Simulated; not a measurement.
Worked calculation: six-band k.p model of the valence band of a wurtzite crystal. Values are carried at full precision from step to step, so a last printed digit may differ when a step is redone from the rounded ones.

At k = 0: E1 = D1c + D2c + Te + Le (pure HH); E2, E3 = Le + u +/- sqrt(u^2 + 2 D3c^2), u = (D1c - D2c + Te)/2, D1c = Dcr, D2c = D3c = Dso/3. The weight of LH in state 2 is fL = (E2 - Le)^2/((E2 - Le)^2 + 2 D3c^2). Relative strengths of transitions to the conduction band: for E perpendicular to c (TE) 1/2, fL/2, (1 - fL)/2; for E along c (TM) 0, 1 - fL, fL, with one momentum element for both directions.

Constants: hc = 1239.841984 eV nm; hbar^2/2m0 = 3.80998211 eV angstrom^2.

Values chosen for the exercise (near those of AlGaN; shifted at random, so the results belong to these values and not to a real crystal): Dcr = -0.0254 eV (crystal-field splitting); Dso = 0.0175 eV (spin-orbit splitting); e_par = -0.0071 (exx = eyy of a c-plane layer); D1 = -6.83 eV; D2 = 5.12 eV; D3 = 8.45 eV; D4 = -4.09 eV; C13 = 102 GPa; C33 = 394 GPa; Eg = 4.204 eV (direct gap at Gamma from the top of the unstrained valence band); a1 = -4.48 eV (gap potential along c); a2 = -11.7 eV (gap potential in the plane); A1 = -6.26; A2 = -0.4; A3 = 5.72; A4 = -2.97; A5 = -2.99; A6 = -4.36; kt = 0.053 1/angstrom (in-plane wave vector); kz = 0.086 1/angstrom (wave vector along c); kmax = 0.05 1/angstrom (end of the path).

## Edges without strain

Set Le = Te = 0.

E1, E2, E3 without strain (eV): [-0.0196, 0.0020, -0.0333]

fL = 0.0579

edges from the top (eV): [-0.0216, 0.0000, -0.0353]

The top is state 2, 94 % CH, which favours TM light.

## Strain terms

Strain of a c-plane layer: exx = eyy = e_par, ezz = -2 (C13/C33) e_par; Le = D1 ezz + D2 (exx + eyy), Te = D3 ezz + D4 (exx + eyy).

Form ezz, Le and Te.

ezz = 0.003676
Le (strain shift of all three valence states) = -0.09781 eV
Te (further shift of HH and LH) = 0.08914 eV

## Edges and polarisation under strain

Use Le and Te.

E1, E2, E3 under strain (eV): [-0.0282, -0.0388, -0.0990]

fL = 0.9809

Relative strengths:
```
state     TE     TM
1      0.500  0.000
2      0.490  0.019
3      0.010  0.981
```

The top is state 1 (HH), TE light alone; the next state lies 10.5 meV lower.

## Transition energies

Conduction edge: Ec = (top of the unstrained valence band) + Eg + (a1 + D1) ezz + (a2 + D2)(exx + eyy).

Ec minus each strained valence edge (state 1 is HH, states 2 and 3 are mixtures of LH and CH); wavelength hc/E of the lowest.

Ec = 4.2579 eV

transitions to states 1, 2, 3 (eV): [4.2861, 4.2967, 4.3569]

wavelength = 289.3 nm

Strain moves the lowest transition by +82 meV.

## The block at one k

Block form of the six-band Hamiltonian (electron energies, z along c, kt the in-plane wave vector, c0 = hbar^2/2m0): H = [[F, K, -iW], [K, G, D - iW], [iW, D + iW, L]] in the basis HH, LH, CH; the other block is its conjugate and has the same levels. F = D1c + D2c + L + T, G = D1c - D2c + L + T, D = sqrt(2) D3c, with D1c = Dcr, D2c = D3c = Dso/3; L = c0 (A1 kz^2 + A2 kt^2) + Le, T = c0 (A3 kz^2 + A4 kt^2) + Te, K = c0 A5 kt^2, W = c0 A6 kt kz. The zero of energy is the CH state without spin-orbit coupling and strain; the term linear in k is left out.

Fill in the matrix.

H(k) (eV), rows HH, LH, CH and columns alike:
$$\begin{pmatrix}
-0.0795 & -0.0320 & 0.0757i \\
-0.0320 & -0.0912 & 0.0082+0.0757i \\
-0.0757i & 0.0082-0.0757i & -0.2785
\end{pmatrix}$$

## Levels and weights

H is one of the two 3 x 3 blocks into which the six-band matrix falls, in the basis HH, LH, CH of the unmixed zone-centre states. Diagonalise it.

levels from the top (eV): [-0.0507, -0.0663, -0.3322]

weights, rows HH, LH, CH; columns top, second, third:
$$\begin{pmatrix}
0.780 & 0.125 & 0.095 \\
0.188 & 0.707 & 0.105 \\
0.032 & 0.168 & 0.800
\end{pmatrix}$$

## Bands in the plane and along c

Six points from 0 to kmax each way.

Levels (eV):
```
|k| (1/angstrom)  top, in plane   second    third  top, along c  second, along c  third, along c
0.000                   -0.0282  -0.0388  -0.0990       -0.0282          -0.0388         -0.0990
0.010                   -0.0294  -0.0401  -0.0991       -0.0284          -0.0390         -0.1013
0.020                   -0.0317  -0.0455  -0.0997       -0.0291          -0.0397         -0.1084
0.030                   -0.0336  -0.0563  -0.1006       -0.0301          -0.0409         -0.1201
0.040                   -0.0351  -0.0722  -0.1022       -0.0315          -0.0425         -0.1367
0.050                   -0.0367  -0.0914  -0.1059       -0.0334          -0.0444         -0.1580
```

Along c the HH state has the mass -1/(A1 + A3) = 1.85 and the CH state -1/A1 = 0.160; in the plane, far from the edge, the masses tend to -1/(A2 + A4 - A5) = 2.63, -1/(A2 + A4 + A5) = 0.157 and -1/A2 = 2.50.

## Checks

- Closed-form edges against the diagonalisation at k = 0: they agree to 1e-10 or better.

Computed by a small Python program: `OMP_NUM_THREADS=1 python calculate.py 1081460 1081461 out.jsonl` (the numbers bound the seed that draws the inputs); one thread of a shared host (Intel(R) Xeon(R) Processor @ 2.30GHz), about 0.01 s for the whole set of steps.
